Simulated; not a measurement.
Worked calculation: time-domain thermoreflectance: layered heat flow under a modulated pulse train, and what the signal ratio measures. Computed by a small Python program that keeps every step. Command: `OMP_NUM_THREADS=1 python calculate.py 3112745 3112746 out.jsonl tdtr walk`. One thread of a shared host (Intel(R) Xeon(R) Processor @ 2.30GHz), about 0.2 s of CPU time with the checks. Intermediate numbers are printed to about 5 digits and carried at full precision; extremes and crossings named in words are read from the listed rows.

Pulses repeat at 80 MHz; heat is laid down at the surface, all layers are isotropic, and the film is in perfect contact with the substrate.

Inputs (values chosen for the exercise, modelled on aluminium on a SiGe alloy): metal thickness d = 60 nm; metal conductivity = 130 W/(m K); metal heat capacity = 2.42 MJ/(m^3 K); boundary conductance G under the metal = 35 MW/(m^2 K); film thickness = 10 nm; film conductivity = 2.5 W/(m K); film heat capacity = 2.9 MJ/(m^3 K); substrate conductivity kappa = 8.22 W/(m K); substrate heat capacity C = 1.67 MJ/(m^3 K); modulation frequency f = 2 MHz; spot radius w (1/e^2, pump and probe) = 4.5 micrometre; delay t = 400 ps.

Stack: metal, film, substrate.

## Length and time scales

Penetration depth sqrt(kappa/(pi f C)); effusivity sqrt(kappa C); cooling time of the metal d C_m/G; Kapitza length kappa/G.

penetration depth = 0.88509 micrometre

effusivity = 3705.1 W s^(1/2)/(m^2 K)

cooling time of the metal = 4148.6 ps

Kapitza length = 234.86 nm

depth over spot radius = 0.19669

## Impedance at k = 0 and the modulation frequency

For radial wave number k and angular frequency W each layer has u = sqrt(4 pi^2 k^2 + i W C/kappa) and gamma = kappa u. Surface impedance from below: Z = 1/gamma for the substrate; a layer of thickness L maps Z to (Z + tanh(u L)/gamma)/(1 + gamma Z tanh(u L)); a boundary adds 1/G. Take k = 0 and W = 2 pi f.

Z of the substrate = 53.838-53.838i m^2 K/GW

Z at the surface = 68.921-58.696i m^2 K/GW

## Response at the modulation frequency

Response per absorbed watt H(W) = 2 pi int_0^(2/w) Z(k, W) exp(-pi^2 k^2 w^2) k dk by 20 Gauss-Legendre points.

H(2 pi f) = 1.0547-0.7485i K/mW

phase of H(2 pi f) = -35.364 degrees

## Signal at one delay

Signal: X + iY = sum_(m = -M..M) H(2 pi (f + m f_r)) exp(i 2 pi m f_r t) exp(-pi (m/M)^2 x 4), f_r = 80 MHz, M = 4000, with H(-W) the complex conjugate of H(W); V_in = X, V_out = Y, ratio = -V_in/V_out.

V_in = 1.8347 K/mW

V_out = -0.74008 K/mW

ratio -V_in/V_out = 2.4791

## Ratio and sensitivities against delay

Sensitivity S = ln(ratio'/ratio)/ln(1.01) for a rise of one input by 1 %.

Ratio and sensitivities:
```
t (ps)   ratio  S to kappa    S to G    S to d   S to C    S to w  S to film conductivity
100     2.6162     0.35375  -0.04549  -0.57792  0.28817  -0.34154               -0.004449
200     2.5679     0.35150  -0.05843  -0.55871  0.28574  -0.33912               -0.005603
400     2.4791     0.34681  -0.08081  -0.52294  0.28065  -0.33452               -0.008088
800     2.3230     0.33684  -0.11725  -0.45906  0.26988  -0.32613               -0.012686
1500    2.0972     0.31878  -0.16466  -0.36463  0.25034  -0.31348               -0.019197
2500    1.8446     0.29346  -0.20998  -0.25684  0.22271  -0.29898               -0.025862
4000    1.5635     0.25853  -0.24819  -0.13645  0.18398  -0.28309               -0.031960
```

The largest sensitivity in size at 100 ps is to d (-0.58). At 400 ps an error of 3 % in d passes on as 5 % in kappa.

Checks made by the program: steady rise of a bare substrate, 1/(2 sqrt(pi) w kappa), from the same quadrature (relative difference below 1e-10).
